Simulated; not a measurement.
Hydrogen passivation and dissociation of interface defects with a spread of activation energies. Inputs raised by 10 %, one at a time. Computed by a small Python program. Command: `OMP_NUM_THREADS=1 python calculate.py 3029424 3029425 out.jsonl passivation sens`. One thread of a shared host (Intel(R) Xeon(R) Processor @ 2.30GHz), about 0.02 s of CPU time with the checks.

Active defects P react as P + H2 -> HP + H and HP -> P + H; released atomic hydrogen is removed. All defects start active. Activation energies are normally distributed, independently for the two reactions.

Inputs (values chosen for the exercise, close to those used for dangling bonds at Si/SiO2):
```
quantity,value,unit
defect density N_0,1.1e+12,cm^-2
mean passivation energy E_f,1.65,eV
spread s_f,0.083,eV
prefactor k_f0,2.3e-08,cm^3/s
mean dissociation energy E_d,2.74,eV
spread s_d,0.05,eV
prefactor k_d0,4.1e+12,1/s
dissolved hydrogen [H2],3.3e+17,cm^-3
anneal temperature T,960,K
anneal time t,190,s
```

Ambient: hydrogen.

Constants: k_B = 8.617333262e-05 eV/K.

Method. a = k_f0 [H2] exp(-E_f/k_B T), b = k_d0 exp(-E_d/k_B T); the active share of one kind of site is b/(a + b) + (a/(a + b)) exp(-(a + b) t). Full average: z from -5 to 5 in steps of 0.125 with normalised weights exp(-z^2/2), energy = mean + spread x z, over both energies.

Runs:
```
input moved,from,to,active share,"active share, single energy",dissociation rate b (1/s),passivation rate a (1/s)
base run,-,-,0.00202,0.001023,1.692e-02,16.5
mean passivation energy E_f (eV),1.65,1.815,0.01419,0.007469,1.692e-02,2.2
spread s_f (eV),0.083,0.0913,0.00224,0.001023,1.692e-02,16.5
mean dissociation energy E_d (eV),2.74,3.014,0.00007,0.000037,6.166e-04,16.5
spread s_d (eV),0.05,0.055,0.00209,0.001023,1.692e-02,16.5
anneal temperature T (K),960,1056,0.00587,0.003381,3.436e-01,101.3
anneal time t (s),190,209,0.00202,0.001023,1.692e-02,16.5
prefactor k_d0 (1/s),4.1e+12,4.51e+12,0.00222,0.001125,1.861e-02,16.5
```

Exponents ln(y'/y) / ln(x'/x):
```
input,active share,"active share, single energy",dissociation rate b,passivation rate a
mean passivation energy E_f,20.470,20.859,0.000,-20.927
spread s_f,1.080,0.000,0.000,0.000
mean dissociation energy E_d,-34.672,-34.741,-34.751,0.000
spread s_d,0.393,0.000,0.000,0.000
anneal temperature T,11.214,12.543,31.592,19.024
anneal time t,0.000,0.000,0.000,0.000
prefactor k_d0,0.992,0.999,1.000,0.000
```

To which inputs is each result most sensitive?

Among the inputs moved here: active share answers most in size to mean dissociation energy E_d (exponent -34.672), next to mean passivation energy E_f (+20.470); its exponent is below 0.0005 for anneal time t. Active share, single energy answers most in size to mean dissociation energy E_d (exponent -34.741), next to mean passivation energy E_f (+20.859); its exponent is below 0.0005 for spread s_f, spread s_d, anneal time t. Dissociation rate b answers most in size to mean dissociation energy E_d (exponent -34.751), next to anneal temperature T (+31.592); its exponent is below 0.0005 for mean passivation energy E_f, spread s_f, spread s_d, anneal time t. Passivation rate a answers most in size to mean passivation energy E_f (exponent -20.927), next to anneal temperature T (+19.024); its exponent is below 0.0005 for spread s_f, mean dissociation energy E_d, spread s_d, anneal time t, prefactor k_d0.
